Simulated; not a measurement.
# Photoconductance decay in a wafer: bulk and surface recombination modes, and iron detection by pair splitting, step by step

A worked calculation. Computed by a small Python program that keeps every step. Command: `OMP_NUM_THREADS=1 python calculate.py 3111105 3111106 out.jsonl pcd walk`. One thread of a shared host (Intel(R) Xeon(R) Processor @ 2.30GHz), about 0.01 s of CPU time with the checks. Intermediate numbers are printed to about 6 digits and carried at full precision; extremes and crossings named in words are read from the listed rows.

Both faces of the wafer have the same S; injection is low and all coefficients are constant. x runs from -W/2 to W/2.

Inputs (values chosen for the exercise, modelled on p-type silicon):
```
quantity,value,unit
thickness W,775,micrometre
diffusivity D,33.7,cm^2/s
bulk lifetime tau_b without iron,2700,microsecond
surface recombination velocity S,96,cm/s
absorption coefficient alpha,41,1/cm
iron density [Fe],2.8e+11,1/cm^3
electron cross section of Fe_i,1.2e-14,cm^2
effective electron cross section of FeB,3.7e-16,cm^2
thermal velocity v_th,1.1e+07,cm/s
boron density N_A,4.5e+15,1/cm^3
storage temperature T,298,K
```

Constants: k_B = 8.617333262e-05 eV/K.

## Newton steps for the first mode

h = S W/(2 D). Solve f(b) = b sin b - h cos b = 0 from b = (pi/2) sqrt(h/(h + pi^2/4)), with f'(b) = (1 + h) sin b + b cos b; four steps.

h = 0.110386

Steps:
```
step,b,residual f(b)
0,0.325052,-7.97307e-04
1,0.326255,1.37214e-06
2,0.326253,0
3,0.326253,0
4,0.326253,0
```

## Decay rates of the even modes

Even modes cos(a x) obey b tan b = S W/(2 D) with b = a W/2, odd modes sin(a x) obey -b cot b = S W/(2 D); each decays at the rate 1/tau_b + D a^2.

The first four even modes: b, surface rate and decay time:
```
n,b_n,surface rate D a^2 (1/s),decay time (microsecond)
0,0.32625,2.38889e+03,3.62416e+02
1,3.17633,2.26432e+05,4.40912e+00
2,6.30070,8.90973e+05,1.12190e+00
3,9.43648,1.99851e+06,5.00280e-01
```

## Effective lifetime

tau_eff is the decay time of the first mode. The surface time is 1/(D a^2) of that mode; shortcuts for it are W/(2 S), W^2/(pi^2 D) and their sum, whose error is sum/surface time - 1.

tau_eff = 362.416 microsecond

surface time = 418.605 microsecond

W/(2 S) = 403.646 microsecond

W^2/(pi^2 D) = 18.0582 microsecond

error of the sum = 0.740424 %

tau_eff/tau_b = 0.134228

The surfaces are slow against diffusion, so W/(2 S) is the larger part. tau_eff is only 0.13 of tau_b, so it understates the bulk lifetime.

## Weights of the modes

Light from one face makes n(x, 0) proportional to exp(-alpha (x + W/2)). Only even modes carry the thickness average: weight c_n = [sin b/b] int n cos(a x) dx / (int cos^2(a x) dx x mean n), with int exp(-alpha (x + W/2)) cos(a x) dx = [alpha cos b (1 - E) + a sin b (1 + E)]/(alpha^2 + a^2), E = exp(-alpha W), and int cos^2 = W/2 + sin(2 b)/(2 a).

weights c_0 to c_5: [0.994872, 0.004653, 0.000356, 0.000073, 0.000024, 0.000010]

## The decay curve

Mean density = sum_n c_n exp(-t/tau_n) over 60 modes; the local decay time is -1/(d ln n/dt).

Decay:
```
t / (W^2/(pi^2 D)),t (microsecond),mean density/start,local decay time (microsecond)
0.02,0.3612,0.998470,246.561
0.05,0.9029,0.996360,264.412
0.10,1.8058,0.993089,283.756
0.20,3.6116,0.987072,308.854
0.50,9.0291,0.970992,345.079
1.00,18.0582,0.946592,360.024
2.00,36.1163,0.900510,362.374
```

The local decay time goes from 247 to 362 microsecond against tau_eff = 362. Early on higher modes speed the decay, so a fit must start late.

## Iron from pair splitting

Low-injection rates add: 1/tau = 1/tau_eff + v_th sigma [Fe], with sigma of FeB before and of Fe_i after the pairs are split; [Fe] = C (1/tau_after - 1/tau_before), C = 1/(v_th (sigma_i - sigma_FeB)); a 1 % change needs about [Fe] = 0.01 C/tau_eff. The value for FeB is an effective one that includes re-emission from its level.

lifetime with pairs = 256.485 microsecond

lifetime after splitting = 25.1767 microsecond

factor C = 7.81677e+12 microsecond/cm^3

drop of the lifetime = 90.1840 %

[Fe] for a 1 % change at this tau_eff = 2.15685e+08 1/cm^3

The other recombination paths cancel in the difference of rates, but they set how large the change is: 90 % is easy to see.

## Pairs form again

Association time tau_a = 5.7e5 (T/N_A) exp(0.66 eV/(k_B T)) s with T in K and N_A in 1/cm^3 (an empirical form); the unpaired share is exp(-t/tau_a).

tau_a = 91.3381 min

time until 5 % have paired = 281.102 s

time until 99 % have paired = 7.01046 h

Checks made by the program: Newton steps against bracketing (relative difference below 1e-10); sum of 400 weights (relative difference below 1e-10).
